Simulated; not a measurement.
Which input was changed? Model: Ellingham lines: oxide stability, oxygen pressures, gas ratios and reactions at interfaces. Computed by a small Python program. Command: `OMP_NUM_THREADS=1 python calculate.py 3029626 3029627 out.jsonl elling which`. One thread of a shared host (Intel(R) Xeon(R) Processor @ 2.30GHz), about 0.03 s of CPU time with the checks.

dG = dH - T dS with constant dH and dS, pure solids at unit activity unless said otherwise, pressures in bar. The gas reaction is 2 H2 + O2 -> 2 H2O. Melting, changes of phase, lower oxides and carbides, which would bend or add lines, are left out.

Inputs (values chosen for the exercise, modelled on TiO2 (oxide 1) and SiO2 (oxide 2)):
```
quantity                                       value       unit
dH of oxide 1                                 -945.9  kJ/mol O2
dS of oxide 1                                   -178  J/(mol K)
dH of oxide 2                                 -899.5  kJ/mol O2
dS of oxide 2                                   -172  J/(mol K)
dH of the gas reaction                          -492  kJ/mol O2
dS of the gas reaction                          -110  J/(mol K)
metal atoms per O2 in oxide 1, n                   1          -
activity of metal 1 in an alloy                 0.31          -
temperature T                                   1125          K
gas ratio supplied, reducing over oxidising  7.5e+06          -
```

Reactions per mole of O2: Ti + O2 -> oxide 1; Si + O2 -> oxide 2. Gas buffer: H2/H2O.

Constants: R = 8.314462618 J/(mol K).

Method:
- dG = dH - T dS; metal and oxide coexist at log10 p(O2) = dG/(R T ln 10).
- Metal 2 + oxide 1 -> metal 1 + oxide 2 has dG_x = dG_2 - dG_1 per mole of O2 moved. With metal 1 dissolved at activity a the reaction gains n R T ln a; it is at equilibrium for log10 a* = -dG_x/(n R T ln 10). The lines cross at T_x = (dH_2 - dH_1)/(dS_2 - dS_1).
- log10 p(O2) of the gas = dG_gas/(R T ln 10) - 2 log10(ratio); an oxide is in equilibrium with the ratio log10 r* = (dG_gas - dG_oxide)/(2 R T ln 10).

Question. One of these inputs alone was changed, within the range given: dH of oxide 1 (-1892 to -472.9); dS of oxide 1 (-356 to -89); dH of oxide 2 (-1799 to -449.8); temperature T (562.5 to 1900). Which one, and to what value?

Results:
```
run     log10 r* of oxide 2  log10 r* of oxide 1   log10 a*
before             7.840847             8.761319  -1.840945
after              6.695289             7.485323  -1.580067
```

Answer.

Each candidate set to reproduce log10 r* of oxide 2, and what it then gives:
```
candidate                   range searched  value needed  log10 r* of oxide 1  log10 a*
dH of oxide 1 (kJ/mol O2)  -1892 to -472.9     no effect                    -         -
dS of oxide 1 (J/(mol K))      -356 to -89     no effect                    -         -
dH of oxide 2 (kJ/mol O2)  -1799 to -449.8        -850.2               8.7613   -4.1321
temperature T (K)            562.5 to 1900          1280               7.4853   -1.5801
```

Only temperature T fits every result: it went from 1125 to 1280 K. The next best candidate, dH of oxide 2, misses one result by 160 %.
